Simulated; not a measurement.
# Worked calculation: p-channel MOS with a buried SiGe layer: buried and surface channels

Numbers from a small program (`OMP_NUM_THREADS=1 python calculate.py 2042057 2042058 out.jsonl`; about 0.02 s on one thread of a shared Intel Xeon 2.30GHz). Printed values are rounded.

Gate, insulator, undoped silicon cap (tc), undoped SiGe layer (tw), n-type body with full ionisation. One permittivity for all semiconductor layers. u is the upward band bending at the top of the SiGe layer, where the buried holes p2 sit as a sheet; the surface holes p1 sit at the insulator. Each sheet is one two-dimensional band: p = D Vt ln(1 + exp(eta)), D = m m0 q/(pi hbar^2). E0 = Eg - Vt ln(Nc/Nd) is the height of the Fermi level above the valence edge in the neutral body. Cox = eps0 eox/tox.

Values chosen for this exercise; band and dielectric values close to those of silicon:
- T = 250 K (temperature)
- Eg = 1.12 eV (band gap)
- eps_r = 11.8 (relative permittivity)
- Nc = 2.13e19 cm^-3 (conduction-band density of states at T)
- eox = 9.27 (relative permittivity of the gate insulator (close to aluminium oxide))
- tox = 14 nm (insulator thickness)
- Nd = 1.2e18 cm^-3 (donor density of the body below the channel)
- Vfb = 0.38 V (flat-band voltage)
- x = 0.53 (germanium fraction of the buried layer)
- kv = 0.75 eV (valence-band offset per unit of x)
- tc = 3.7 nm (silicon cap thickness)
- tw = 11.8 nm (thickness of the SiGe layer)
- m1 = 0.46 m0 (density-of-states mass of holes at the surface)
- m2 = 0.24 m0 (density-of-states mass of holes in the SiGe)
- u1 = 52 cm^2/(V s) (hole mobility at the surface)
- u2 = 330 cm^2/(V s) (hole mobility in the SiGe)
- Eq = 0.03 eV (quantisation energy, taken equal in both channels)
- Vg = -1.35 V (gate voltage)

Constants: q = 1.602176634e-19 C, kB = 1.380649e-23 J/K, hbar = 1.054571817e-34 J s, m0 = 9.1093837015e-31 kg, Vt = kB T/q, eps0 = 8.8541878128e-14 F/cm where lengths are in cm. Results are converted to the units shown.

Range of the model: Fixed quantisation energies and sheet charges are rough: real levels rise with the field, and thin caps let the two channels merge.

## Starting value

u = 0.74 V.

u at the start = 0.74 V

## Iteration 1: new u

Depletion below the SiGe: u - Vt = q Nd W^2/(2 eps0 eps_r) + q Nd W tw/(eps0 eps_r); N_dep = Nd W; eta2 = (u + kv x - Eq - E0)/Vt; us = u + q (N_dep + p2) tc/(eps0 eps_r); eta1 = (us - Eq - E0)/Vt; Vg = Vfb - us - q (N_dep + p1 + p2)/Cox. Newton step u(new) = u - (Vg(u) - Vg)/s, s = dVg/du by central differences over 1e-6 V.

W = 18.5330 nm
N_dep = 2.22397e12 cm^-2
p2 = 5.16645e12 cm^-2
us = 1.15932 V
p1 = 1.38477e13 cm^-2
Vg(u) = -6.58332 V
s = -350.442
u after iteration 1 = 0.725067 V

## Iteration 2: new u

As before.

W = 18.2643 nm
N_dep = 2.19172e12 cm^-2
p2 = 3.85829e12 cm^-2
us = 1.06834 V
p1 = 1.39533e12 cm^-2
Vg(u) = -2.72301 V
s = -117.283
u after iteration 2 = 0.713360 V

## Course of the iteration

Stop when the step is below 1e-10 V, or after 40 iterations.

Course of the iteration:
```
iteration  u before the step (V)  step (V)
1                           0.74   -0.0149
2                       0.725067   -0.0117
3                       0.713360   -0.0218
4                       0.691563  -9.20e-3
5                       0.682359  -1.08e-3
6                       0.681284  -1.45e-5
7                       0.681269  -2.60e-9
8                       0.681269   < 1e-14
```

Converged in 8 iterations.

## Hole sheets and mean mobility

converged u = 0.681269 V

Depletion below the SiGe: u - Vt = q Nd W^2/(2 eps0 eps_r) + q Nd W tw/(eps0 eps_r); N_dep = Nd W; eta2 = (u + kv x - Eq - E0)/Vt; us = u + q (N_dep + p2) tc/(eps0 eps_r); eta1 = (us - Eq - E0)/Vt; Vg = Vfb - us - q (N_dep + p1 + p2)/Cox. Share p2/(p1 + p2); mean mobility (u1 p1 + u2 p2)/(p1 + p2); field in the cap q (N_dep + p2)/(eps0 eps_r).

p2 = 1.08225e12 cm^-2
p1 = 1.12621e8 cm^-2
share in the SiGe = 99.9896 %
mean mobility = 329.971 cm^2/(V s)
field in the cap = 0.487293 MV/cm
drop across the cap = 0.180298 V

The drop across the cap is 0.454 of the offset kv x = 0.398 eV, so the surface is the shallower well for holes.
